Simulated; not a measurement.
From G(t) - G(o) back to temperature T: competing polymorphs of an oxide film: bulk, surface, grain-boundary, dopant and field terms. Computed by a small Python program. Command: `OMP_NUM_THREADS=1 python calculate.py 3018290 3018291 out.jsonl polymorph inv`. One thread of a shared host (Intel(R) Xeon(R) Processor @ 2.30GHz), about 0.02 s of CPU time with the checks.

Phases: monoclinic m (reference), polar orthorhombic o, tetragonal t. Free energies per formula unit (f.u.); 1 J/m^2 x angstrom^3/nm = 6.241509 meV.

Inputs (values chosen for the exercise, of the order of those of hafnia and zirconia):

| quantity | value | unit |
|---|---|---|
| energy of the polar phase o over m | 77.1 | meV/f.u. |
| energy of the tetragonal phase t over m | 102 | meV/f.u. |
| entropy of o over m | 0.0073 | meV/(f.u. K) |
| entropy of t over m | 0.05 | meV/(f.u. K) |
| surface energy of m | 2.68 | J/m^2 |
| surface energy of o | 2.2 | J/m^2 |
| surface energy of t | 2.04 | J/m^2 |
| grain-boundary energy over surface energy | 0.61 | - |
| volume per formula unit Omega | 35.1 | angstrom^3 |
| film thickness h | 16 | nm |
| grain radius R | 4.8 | nm |
| dopant content x | 3.8 | % |
| shift of o per % of dopant | -5.8 | meV/f.u. |
| shift of t per % of dopant | -14 | meV/f.u. |

Geometry: columnar grains in a film.

Method. Bulk term b = H - T S + (shift) x, zero for m. The undoped bulk turns from m to t at T = H_t/S_t. Area per volume: A = 2/h + f_b/R (two free faces; the side wall 2/R is shared by two grains and carries f_b gamma); G = b + gamma Omega A.

Problem. A run gave the result below. Find the temperature T, known to lie between 450 and 1200 K.

G(t) - G(o) = -45.57109 meV/f.u.

Solution.

Each step takes the trial c = (a f_b - b f_a)/(f_b - f_a), f being the result less the target and a, b, c the logarithms of the listed values; c replaces end b, the old b replaces a if the sign of f changed, and otherwise f_a is halved.

Scan of the range:

| temperature T (K) | G(t) - G(o) (meV/f.u.) |
|---|---|
| 450 | -34.3111 |
| 530 | -37.7271 |
| 624 | -41.7409 |
| 735 | -46.4806 |
| 865 | -52.0316 |
| 1020 | -58.6501 |
| 1200 | -66.3361 |

False position (Illinois rule, in the logarithm of the input) inside the bracket:

| step | end a | end b | trial | G(t) - G(o) (meV/f.u.) |
|---|---|---|---|---|
| 1 | 624.000 | 735.000 | 712.268 | -45.5099 |
| 2 | 735.000 | 712.268 | 713.679 | -45.5702 |
| 3 | 735.000 | 713.679 | 713.720 | -45.5720 |
| 4 | 713.679 | 713.720 | 713.700 | -45.5711 |

G(t) - G(o) falls at every point of a 13-point scan of the range (every second point is shown), so one value fits; it is bracketed by 624 and 735. The scan shows a straight line, so linear interpolation between any two rows gives the answer at once. Answer: temperature T = 713.7 K.

Caution: this is an equilibrium ranking; real films often keep the phase that nucleates first on cooling from t.
